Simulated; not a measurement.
Inside a calculation. Model: rectangular fin or nanosheet with a gate all round, subbands and threshold shift from confinement.

Numbers from a small program (`OMP_NUM_THREADS=1 python calculate.py 2350029 2350030 out.jsonl`; about 0.09 s on one thread of a shared Intel Xeon 2.30GHz). Printed values are rounded.

Undoped body with a flat potential across it, hard walls, transport along x. One isotropic valley (g = 1, mx = my = mz = me). Non-parabolicity enters the subband edges through E (1 + al E) = gamma, so E = 2 gamma/(1 + sqrt(1 + 4 al gamma)); motion within a subband is taken as parabolic with the band-edge mass. Energies are counted from the bulk band edge.

Inputs (values chosen for the exercise); masses close to those of GaAs:
- T = 200 K (temperature)
- me = 0.0663 m0 (mass at the band edge)
- al = 0.6 1/eV (non-parabolicity)
- t = 8.9 nm (width (along y))
- dl = 0 nm (widening of the box by penetration into the insulator)
- H = 35.6 nm (height (along z))

Constants: q = 1.602176634e-19 C, kB = 1.380649e-23 J/K, hbar = 1.054571817e-34 J s, m0 = 9.1093837015e-31 kg, Vt = kB T/q, hbar^2/(2 m0) = 0.0380998212 eV nm^2. Results are converted to the units shown.

## Lowest subbands

gamma = C pi^2 [a^2/(my (t + dl)^2) + b^2/(mz (H + dl)^2)], C = hbar^2/(2 m0). List the 6 lowest, labelled by quantum numbers, with degeneracy g and N_k: N_k = g sqrt(2 mx m0 kB T/(pi hbar^2)).

```
subband   E_k (eV)  g  N_k (cm^-1)
1,1      0.0728900  1    9.77061e5
1,2      0.0851527  1    9.77061e5
1,3       0.105235  1    9.77061e5
1,4       0.132648  1    9.77061e5
1,5       0.166790  1    9.77061e5
1,6       0.206999  1    9.77061e5
```

## Threshold shift

Each subband has N_k = g sqrt(2 mx m0 kB T/(pi hbar^2)); without degeneracy n = exp(EF/Vt) sum N_k exp(-E_k/Vt). Classical value Nc times t H, Nc = sum over valleys of 2 g (m m0 kB T/(2 pi hbar^2))^1.5 with m = (mx my mz)^(1/3). Threshold shift dVT = Vt ln(classical value/sum N_k exp(-E_k/Vt)). Use the subbands listed.

shares, subband 1,1 to 1,6 (%): 59.5268  29.2218  9.1131  1.8573  0.2562  0.0248
sum N_k exp(-E_k/Vt) = 23903.5 cm^-1
Nc = 2.33188e17 cm^-3
classical value = 7.38832e5 cm^-1
dVT = 59.1329 mV

With all subbands dVT = 59.13 mV. The lowest edge lies at 72.9 meV; dVT is smaller than that, since sum N_k exp(-(E_k - E_1)/Vt) exceeds the classical value.
